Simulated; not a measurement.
# Worked calculation: interface traps by the conductance method, a continuum of levels

A small program, about 0.01 s, one thread, Intel Xeon 2.30GHz (shared host): `OMP_NUM_THREADS=1 python calculate.py 2030099 2030100 out.jsonl` Printed values are rounded.

MOS capacitor on an n-type substrate; psi is the band bending, negative in depletion; only majority carriers are counted. The traps exchange electrons with the conduction band; their admittance lies in parallel with Cd, and that pair in series with Cox and Rs. w = 2 pi f.

Values chosen for this exercise; band and dielectric values those of a made-up semiconductor: temperature T = 200 K; relative permittivity eps_r = 12; donor density Nd = 5.3e16 cm^-3; equivalent oxide thickness EOT = 8.1 nm; band bending psi ps = -0.199 V; capture cross-section for electrons sn = 2.2e-17 cm^2; thermal velocity vth = 2.2e7 cm/s; interface trap density Dit = 1.1e12 cm^-2 eV^-1; series resistance times area Rs = 0.0031 ohm cm^2; signal frequency f = 27 Hz.

Constants: q = 1.602176634e-19 C, kB = 1.380649e-23 J/K, Vt = kB T/q, eps0 = 8.8541878128e-14 F/cm where lengths are in cm. Results are converted to the units shown.

## Capacitances and time constant

Cox = 3.9 eps0/EOT, LD = sqrt(eps0 eps_r Vt/(q Nd)), u = psi/Vt, Cd = (eps0 eps_r/(sqrt(2) LD)) |exp(u) - 1|/sqrt(exp(u) - u - 1); ns = Nd exp(u); tau = 1/(sn vth ns), Cit = q Dit (Dit per eV).

Cox = 426.3127 nF/cm^2
Cd = 157.5372 nF/cm^2
ns = 5.125032e11 cm^-3
tau = 0.004031420 s
Cit = 176.2394 nF/cm^2

## Parallel conductance and capacitance

With x = w tau: Gp/w = Cit ln(1 + x^2)/(2 x), Cp = Cd + Cit arctan(x)/x.

x = 0.6839143
Gp/w = 49.44122 nF/cm^2
Cp = 312.1135 nF/cm^2

The peak of Gp/w lies at x = 1.98 with the height 0.402 Cit; this frequency gives 0.281 Cit.

## What the bridge reads

Z = Rs + 1/(i w Cox) + 1/(Gp + i w Cp); the bridge reads 1/Z = Gm + i w Cm.

Cm = 181.2897 nF/cm^2
Gm/w = 16.40550 nF/cm^2

## Extraction from the readings

Ignoring Rs: Gp/w = w Cox^2 Gm/[Gm^2 + w^2 (Cox - Cm)^2].

extracted Gp/w = 49.44127 nF/cm^2

The uncorrected series resistance makes this within 0.01 % of the true Gp/w.
